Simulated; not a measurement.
# From one set of inputs to another, one input at a time

Model: low-temperature mobility of a two-dimensional electron gas with static screening. Computed by a small Python program. Command: `OMP_NUM_THREADS=1 python calculate.py 3026821 3026822 out.jsonl twodeg ladder`. One thread of a shared host (Intel(R) Xeon(R) Processor @ 2.30GHz), about 0.05 s of CPU time with the checks.

One subband is filled, the gas is degenerate and scatters at the Fermi circle; one permittivity serves on both sides of the interface. All formulas are in SI units, masses times m_0. Piezoelectric and polar phonons are left out, and n_s is taken as set by a gate, independent of N_i.

The inputs printed are set A. Set A is modelled on a GaN heterojunction; the values taken over come from a set modelled on a ZnO heterojunction. Inputs not listed in the table keep their values of set A, so the rows need not describe a real material.

Inputs (values chosen for the exercise, modelled on a GaN heterojunction):

| quantity | value | unit |
|---|---|---|
| in-plane mass m | 0.204 | m_0 |
| mass across the layer m_z | 0.208 | m_0 |
| permittivity eps | 9.54 | - |
| valley degeneracy g_v | 1 | - |
| sheet density n_s | 9.4e+11 | 1/cm^2 |
| depletion charge N_d | 4.9e+10 | 1/cm^2 |
| roughness height Delta | 0.19 | nm |
| correlation length Lambda | 11 | nm |
| remote charge density N_i | 2.5e+11 | 1/cm^2 |
| distance d of the charges from the interface | 11 | nm |
| density rho | 6150 | kg/m^3 |
| sound velocity v_l | 8050 | m/s |
| deformation potential D_A | 9.4 | eV |
| temperature T | 40 | K |

Wave function: Fang-Howard. Roughness spectrum: Gaussian.

Constants: m_0 = 9.1093837015e-31 kg; e = 1.602176634e-19 C; eps_0 = 8.8541878128e-12 F/m; hbar = 1.054571817e-34 J s; k_B = 1.380649e-23 J/K.

Method:
- k_F = sqrt(2 pi n_s/g_v); E_F = hbar^2 k_F^2/(2 m); q_TF = g_v m e^2/(2 pi eps eps_0 hbar^2); Fang-Howard parameter b = [12 m_z e^2 (N_d + 11 n_s/32)/(eps eps_0 hbar^2)]^(1/3), mean depth 3/b; effective field F = e (N_d + n_s/2)/(eps eps_0).
- Form factors with u = q/b: screening G(q) = [1 + 9u/8 + 3u^2/8]/(1 + u)^3, remote charge P(q) = exp(-q d)/(1 + u)^3. Dielectric function eps(q) = 1 + q_TF G(q)/q, with q = 2 k_F sin(theta/2).
- Roughness: <|U|^2> = (e F)^2 S(q), S = pi Delta^2 Lambda^2 exp(-q^2 Lambda^2/4).
- 1/tau_t = (m/(pi hbar^3)) int_0^pi (1 - cos theta) <|U|^2>/eps(q)^2 dtheta; the quantum rate 1/tau_q drops the factor (1 - cos theta); 200 Gauss-Legendre points in s with theta = pi s^2, s from 0 to 1; mu = e tau_t/m.
- Remote charges: <|U|^2> = N_i [e^2 P(q)/(2 eps eps_0 q)]^2.
- Unscreened deformation potential in equipartition: 1/tau = m D_A^2 k_B T I/(rho v_l^2 hbar^3), I = int |psi|^4 dz = 3 b/16 for the Fang-Howard function (used for both wave-function options); mu = e tau/m. Bloch-Grueneisen temperature T_BG = 2 hbar v_l k_F/k_B.
- At the Fermi circle the rates add, so 1/mu is the sum; sheet resistance 1/(n_s e mu); mean free path hbar k_F mu/e; the quantum time adds the rates 1/tau_q, with the isotropic acoustic rate e/(m mu).

Each row keeps all changes above it:

| input moved | from | to | mobility mu (cm^2/(V s)) | remote-charge mobility (cm^2/(V s)) | Dingle ratio tau_t/tau_q |
|---|---|---|---|---|---|
| set A | - | - | 94068 | 6.3123e+05 | 8.185 |
| depletion charge N_d (1/cm^2) | 4.9e+10 | 5.3e+10 | 93555 | 6.3023e+05 | 8.153 |
| mass across the layer m_z (m_0) | 0.208 | 0.312 | 86460 | 5.9521e+05 | 7.704 |
| roughness height Delta (nm) | 0.19 | 0.36 | 57497 | 5.9521e+05 | 5.844 |
| temperature T (K) | 40 | 10 | 85729 | 5.9521e+05 | 8.223 |
| in-plane mass m (m_0) | 0.204 | 0.302 | 60064 | 5.3773e+05 | 6.288 |
| remote charge density N_i (1/cm^2) | 2.5e+11 | 5.6e+11 | 52757 | 2.4006e+05 | 10.699 |
| sheet density n_s (1/cm^2) | 9.4e+11 | 3e+12 | 57036 | 1.2504e+06 | 10.657 |

Which inputs carry the difference?

Mobility mu goes from 94100 to 57000, a factor 0.606 in all. The largest single move comes from roughness height Delta (a factor 0.665), and temperature T works against it (a factor 1.49). Remote-charge mobility goes from 631000 to 1.25e6, a factor 1.98 in all. The largest single move comes from sheet density n_s (a factor 5.21), and remote charge density N_i works against it (a factor 0.446). Dingle ratio tau_t/tau_q goes from 8.19 to 10.7, a factor 1.30 in all. The largest single move comes from remote charge density N_i (a factor 1.70), and roughness height Delta works against it (a factor 0.759). The single moves hold for this order of the switches; the total does not depend on the order.

Caution (rows set A, depletion charge N_d, mass across the layer m_z, roughness height Delta): k_B T exceeds a quarter of E_F, so scattering at the Fermi circle alone and zero-temperature screening are rough. Caution (rows set A, depletion charge N_d, mass across the layer m_z, roughness height Delta): T is not well above T_BG, where phonon scattering freezes out faster than equipartition says; the acoustic mobility is a lower bound. Caution (rows temperature T, in-plane mass m, remote charge density N_i, sheet density n_s): T is below the Bloch-Grueneisen temperature T_BG, so equipartition fails: the acoustic mobility is only a lower bound and the acoustic share of 1/mu is overstated.

Extremes, crossings and ranges named in words are read from the listed rows.
